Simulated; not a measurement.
Worked calculation: Ellingham lines: oxide stability, oxygen pressures, gas ratios and reactions at interfaces. Computed by a small Python program that keeps every step. Command: `OMP_NUM_THREADS=1 python calculate.py 3016692 3016693 out.jsonl elling walk`. One thread of a shared host (Intel(R) Xeon(R) Processor @ 2.30GHz), about 0.01 s of CPU time with the checks. Intermediate numbers are printed to about 6 digits and carried at full precision; extremes and crossings named in words are read from the listed rows.

dG = dH - T dS with constant dH and dS, pure solids at unit activity unless said otherwise, pressures in bar. The gas reaction is 2 H2 + O2 -> 2 H2O. Melting, changes of phase, lower oxides and carbides, which would bend or add lines, are left out.

Inputs (values chosen for the exercise, modelled on Cr2O3 (oxide 1) and SiO2 (oxide 2)):
```
quantity,value,unit
dH of oxide 1,-750,kJ/mol O2
dS of oxide 1,-169,J/(mol K)
dH of oxide 2,-906.8,kJ/mol O2
dS of oxide 2,-177,J/(mol K)
dH of the gas reaction,-492,kJ/mol O2
dS of the gas reaction,-110,J/(mol K)
"metal atoms per O2 in oxide 1, n",1.333333,-
activity of metal 1 in an alloy,0.027,-
temperature T,1175,K
"gas ratio supplied, reducing over oxidising",0.07,-
dH of 2 C + O2 -> 2 CO,-223,kJ/mol O2
dS of 2 C + O2 -> 2 CO,175,J/(mol K)
```

Reactions per mole of O2: 4/3 Cr + O2 -> oxide 1; Si + O2 -> oxide 2. Gas buffer: H2/H2O.

Constants: R = 8.314462618 J/(mol K).

## Free energies and dissociation pressures

dG = dH - T dS; metal and oxide coexist at log10 p(O2) = dG/(R T ln 10).

dG of oxide 1 = -551.425 kJ/mol O2

dG of oxide 2 = -698.825 kJ/mol O2

log10 p(O2) of oxide 1 = -24.5131

log10 p(O2) of oxide 2 = -31.0657

Oxide 2 lies lower, so its metal takes oxygen from the other oxide. Such pressures are far below any vacuum and are set only by buffers.

## Displacement at an interface

Metal 2 + oxide 1 -> metal 1 + oxide 2 has dG_x = dG_2 - dG_1 per mole of O2 moved. With metal 1 dissolved at activity a the reaction gains n R T ln a; it is at equilibrium for log10 a* = -dG_x/(n R T ln 10). The lines cross at T_x = (dH_2 - dH_1)/(dS_2 - dS_1).

dG_x, pure metals = -147.4 kJ/mol O2

dG_x at the activity a = -194.449 kJ/mol O2

log10 a* = 4.91441

Crossing temperature T_x: none between 300 and 2500 K

Metal 2 reduces oxide 1 at any activity of metal 1 up to 1, since a* is not below 1: an interlayer of oxide 2 grows. Compounds of the two metals and mixed oxides are left out and can change the verdict.

## The gas buffer

log10 p(O2) of the gas = dG_gas/(R T ln 10) - 2 log10(ratio); an oxide is in equilibrium with the ratio log10 r* = (dG_gas - dG_oxide)/(2 R T ln 10).

dG of the gas reaction = -362.75 kJ/mol O2

log10 p(O2) of the gas = -13.8159

log10 r* of oxide 1 = 4.19369

log10 r* of oxide 2 = 7.46996

The gas oxidises both metals. The window for selective oxidation is 3.28 decades of the ratio wide.

## Temperature at which the supplied gas reduces oxide 1; reduction by carbon

With r* the gas ratio in equilibrium with oxide 1 (a higher ratio reduces it), r* = ratio at T_r = (dH_gas - dH_1)/(dS_gas - dS_1 + 2 R ln ratio), given only if between 300 and 2500 K. Carbon reduces oxide 1 at 1 bar of CO above T_C = (dH_C - dH_1)/(dS_C - dS_1); log10 p(CO) at T = (dG_1 - dG_C)/(2 R T ln 10).

T_r: none between 300 and 2500 K

T_C = 1531.98 K

log10 p(CO) = -2.72948

The CO line falls with T because the reaction makes gas, while oxide lines rise, so they cross. Pumping CO down to 1e-6 bar lowers T_C to 919 K.

## The diagram

dG = dH - T dS for each reaction; the gas line is dG_gas - 2 R T ln(ratio), that is R T ln p(O2) of the supplied gas; the ratio in equilibrium with an oxide is log10 r* = (dG_gas - dG_oxide)/(2 R T ln 10).

Lines (kJ/mol O2):
```
T (K),oxide 1,oxide 2,supplied gas,log10 r* 1,log10 r* 2
500,-665.50,-818.30,-414.890,11.9354,19.9167
650,-640.15,-791.75,-391.757,8.8255,14.9167
800,-614.80,-765.20,-368.623,6.8818,11.7917
950,-589.45,-738.65,-345.490,5.5519,9.6536
1100,-564.10,-712.10,-322.357,4.5847,8.0986
1250,-538.75,-685.55,-299.224,3.8496,6.9168
1400,-513.40,-659.00,-276.091,3.2721,5.9882
1600,-479.60,-623.60,-245.247,2.6704,5.0210
```

Oxide 1 is stable in the supplied gas at all these T. Oxide 2 is stable in the supplied gas at all these T. The gap of log10 r* between the oxides goes from 8.0 to 2.4 decades: it is the difference in dG over 2 R T ln 10.

Checks made by the program: the equilibrium ratio against the equilibrium constant of the reduction (relative difference below 1e-10).
